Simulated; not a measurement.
Inside a calculation. Model: speciation in dilute and buffered hydrofluoric acid, oxide etch rate and bath loading. Computed by a small Python program that keeps every step. Command: `OMP_NUM_THREADS=1 python calculate.py 3120902 3120903 out.jsonl hfetch walk`. One thread of a shared host (Intel(R) Xeon(R) Processor @ 2.30GHz), about 0.01 s of CPU time with the checks. Intermediate numbers are printed to about 5 digits and carried at full precision; extremes and crossings named in words are read from the listed rows.

Concentrations stand for activities, NH4+ and Cl- are spectators, and water ionisation is neglected. H, F and HF2 denote the ions H+, F- and HF2-. The base temperature is 298 K.

Inputs (values chosen for the exercise, of the order of those for thermal oxide at room temperature):
```
quantity                            value            unit
HF added                            0.034           mol/L
NH4F added                              0           mol/L
HCl added                               0           mol/L
K1 = [H][F]/[HF]                 0.000742           mol/L
K2 = [HF2]/([HF][F])                 4.21           L/mol
K3 = [H2F2]/[HF]^2                   2.55           L/mol
rate constant of neutral HF k_a        16  nm L/(min mol)
rate constant of HF2 k_b               53  nm L/(min mol)
activation energy                     0.4              eV
temperature error                    0.69               K
oxide removed per wafer               9.7              nm
wafer diameter                         20              cm
bath volume                            20               L
wafers processed                     1000               -
```

Constants: k_B = 8.617333262e-05 eV/K.

## One trial

Fluoride balance: [HF] + [F] + 2 [HF2] + 2 [H2F2] = HF added + NH4F added. Acid balance: [H] + [HF] + [HF2] + 2 [H2F2] = HF added + HCl added. For a trial [H], [HF] = [H][F]/K1, and the fluoride balance is a quadratic in [F]. Take pH = 3. The residual is the left side of the acid balance less the right.

[F] = 0.012999 mol/L

[HF] = 0.017519 mol/L

[HF2] = 9.5870e-04 mol/L

[H2F2] = 7.8260e-04 mol/L

residual = -0.012958 mol/L

The residual is negative, so the pH lies below 3.

## Bisection in pH

Ten halvings of the interval from -1 to 7; a positive residual moves the lower end up.

Steps:
```
step        low     high  trial pH  residual (mol/L)
1     -1.000000  7.00000    3.0000       -1.2958e-02
2     -1.000000  3.00000    1.0000        9.9755e-02
3      1.000000  3.00000    2.0000        7.7147e-03
4      2.000000  3.00000    2.5000       -3.0906e-03
5      2.000000  2.50000    2.2500        1.7763e-03
6      2.250000  2.50000    2.3750       -7.1391e-04
7      2.250000  2.37500    2.3125        5.0898e-04
8      2.312500  2.37500    2.3438       -1.0691e-04
9      2.312500  2.34375    2.3281        1.9979e-04
10     2.328125  2.34375    2.3359        4.6143e-05
```

## Equilibrium

The root is refined to 1e-13 in pH = -log10 [H].

pH = 2.3383

[F] = 0.0041422 mol/L

[HF] = 0.025617 mol/L

[HF2] = 4.4673e-04 mol/L

[H2F2] = 0.0016734 mol/L

The largest share of the fluorine, 75 %, is in HF.

## Etch rate

Rate = k_a ([HF] + 2 [H2F2]) + k_b [HF2], an empirical two-term form. Time = oxide/rate; a temperature error changes the rate by exp((E_a/k_B)(1/298 - 1/(298 + error))) - 1.

etch rate = 0.48711 nm/min

share of HF2 in the rate = 4.8607 %

etch time = 1194.8 s

rate change from the temperature error = 3.6638 %

## Trading HF for NH4F at fixed fluoride

Total fluoride is held at HF + NH4F added, without HCl; x is the share added as HF.

Against x:
```
x         pH  [F] (mol/L)  [HF] (mol/L)  [HF2] (mol/L)  rate (nm/min)
0.05  4.4728     0.032136      0.001458      0.0001973        0.03396
0.15  3.9443     0.028490      0.004365      0.0005236        0.09915
0.30  3.5567     0.023228      0.008688      0.0008496        0.19019
0.40  3.3660     0.019866      0.011528      0.0009641        0.24638
0.50  3.1949     0.016636      0.014314      0.0010025        0.29888
0.60  3.0309     0.013560      0.017020      0.0009716        0.34745
0.75  2.7813     0.009336      0.020817      0.0008182        0.41180
0.90  2.5164     0.005853      0.024020      0.0005919        0.46278
1.00  2.3383     0.004142      0.025617      0.0004467        0.48711
```

[HF2] is largest at x = 0.5 and the rate at x = 1 among these rows; HF2 needs both HF and F.

## Bath loading

Loading: SiO2 + 6 HF -> 2 H + SiF6(2-) + 2 H2O. With y mol/L of oxide dissolved, 6 y of fluoride is bound and 4 y of acid is used up: the balances use fluoride - 6 y and acid - 4 y. y = wafers x area x thickness x 0.03745 mol/cm^3/volume, one face of each wafer.

oxide dissolved y = 0.57062 mmol/L

pH after loading = 2.3019

rate after loading = 0.44048 nm/min

change of the rate = -9.5715 %

Checks made by the program: charge balance [H] + [NH4] = [F] + [HF2] + [Cl] (relative difference below 1e-10).
